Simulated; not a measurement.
# From one set of inputs to another, one input at a time

Model: scattering of inversion-layer electrons by surface optical phonons of the gate insulator (remote phonon scattering). Computed by a small Python program. Command: `OMP_NUM_THREADS=1 python calculate.py 3110427 3110428 out.jsonl sophonon ladder`. One thread of a shared host (Intel(R) Xeon(R) Processor @ 2.30GHz), about 0.02 s of CPU time with the checks.

One subband with the Fang-Howard envelope; insulator and channel are half-spaces, the gate is far away, and an interlayer only moves the polar surface away by t (its own modes and its permittivity contrast are left out).

The inputs printed are set A. Set A is modelled on Al2O3 on germanium; the values taken over come from a set modelled on Al2O3 on In0.53Ga0.47As. Inputs not listed in the table keep their values of set A, so the rows need not describe a real material.

Inputs (values chosen for the exercise, modelled on Al2O3 on germanium): static constant of the insulator eps_0s = 12.4; intermediate constant eps_i = 7.41; optical constant eps_inf = 3.16; hbar omega_TO1 = 46.8 meV; hbar omega_TO2 = 72.5 meV; constant of the channel eps_s = 16.2; in-plane mass m = 0.116 m_0; valleys g_v = 4; sheet density n = 1.6e+12 1/cm^2; mean distance of the electrons z0 = 3/b = 1.5 nm; interlayer thickness t = 0.45 nm; temperature T = 200 K; electron energy E = 75 meV; mobility from other processes = 440 cm^2/(V s).

Screening by the channel electrons: none.

Constants: k_B = 8.617333262e-05 eV/K; hbar^2/(2 m_0) = 3.80998212 eV angstrom^2; e^2/(4 pi eps_0) = 14.39964548 eV angstrom; hbar = 6.582119569e-16 eV s; e = 1.602176634e-19 C; m_0 = 9.1093837015e-31 kg.

Method:
- eps(w) = eps_inf + (eps_0s - eps_i) w1^2/(w1^2 - w^2) + (eps_i - eps_inf) w2^2/(w2^2 - w^2). Surface modes solve eps(w) + eps_s = 0, a quadratic in w^2; the strength of a mode is g = 2/(w d eps/dw).
- Occupation N = 1/(exp(hbar w/(k_B T)) - 1).
- Density of states D = g_v m/(pi hbar^2); eta = E_F/(k_B T) = ln(exp(n/(D k_B T)) - 1); screening wave number q_s = e^2 D/(2 eps_0 eps_avg) x 1/(1 + exp(-eta)), eps_avg = (eps_s + eps_inf)/2; b = 3/z0.
- For a mode of strength g, without the occupation factor, Area x |M(q)|^2 = e^2 hbar w g/(2 eps_0 q) x (b/(b + q))^6 exp(-2 q t).
- Approximate momentum relaxation rate, taking tau v alike in the initial and final states: 1/tau = (m/(2 pi hbar^3)) sum over modes and over absorption (N, E' = E + hbar w) and emission (N + 1, E' = E - hbar w > 0) of [(1 - f(E'))/(1 - f(E))] int_0^(2 pi) Area |M(q)|^2 (1 - cos theta) d theta, q^2 = k^2 + k'^2 - 2 k k' cos theta, f the Fermi function; 48 midpoints in theta from 0 to pi.
- mu = (e/m) int tau E f (1 - f) dE/(k_B T int f dE), by 300 midpoints from 0 to (max(eta, 0) + 14) k_B T; Matthiessen sum with the other processes.

Each row keeps all changes above it:
```
input moved                                                                                                       from                to  remote-phonon mobility (cm^2/(V s))  tau at E (fs)  loss of mobility (%)
set A                                                                                                                -                 -                           1.2482e+05          904.5               0.35128
interlayer thickness t (nm)                                                                                       0.45              0.91                           2.1139e+05         1486.5               0.20772
hbar omega_TO1 (meV) and hbar omega_TO2 (meV)                                                               46.8, 72.5          48, 69.3                           2.2918e+05         1614.4               0.19163
sheet density n (1/cm^2)                                                                                       1.6e+12           2.4e+12                           2.1253e+05         1758.5               0.20660
static constant of the insulator eps_0s and intermediate constant eps_i and optical constant eps_inf  12.4, 7.41, 3.16  12.8, 7.35, 3.24                           2.0958e+05         1628.6               0.20951
```

Remote-phonon mobility goes from 125000 to 210000, a factor 1.68 in all. The largest single move comes from interlayer thickness t (a factor 1.69), and sheet density n works against it (a factor 0.927). tau at E goes from 905 to 1630, a factor 1.80 in all. The largest single move comes from interlayer thickness t (a factor 1.64), and static constant of the insulator eps_0s with intermediate constant eps_i with optical constant eps_inf works against it (a factor 0.926). Loss of mobility goes from 0.351 to 0.210, a factor 0.596 in all. The largest single move comes from interlayer thickness t (a factor 0.591), and sheet density n works against it (a factor 1.08). The single moves hold for this order of the switches; the total does not depend on the order.

Caution (all rows): a relaxation time is only an approximation for inelastic scattering, and static or no screening brackets the true dynamic screening only roughly.

Extremes, crossings and ranges named in words are read from the listed rows.
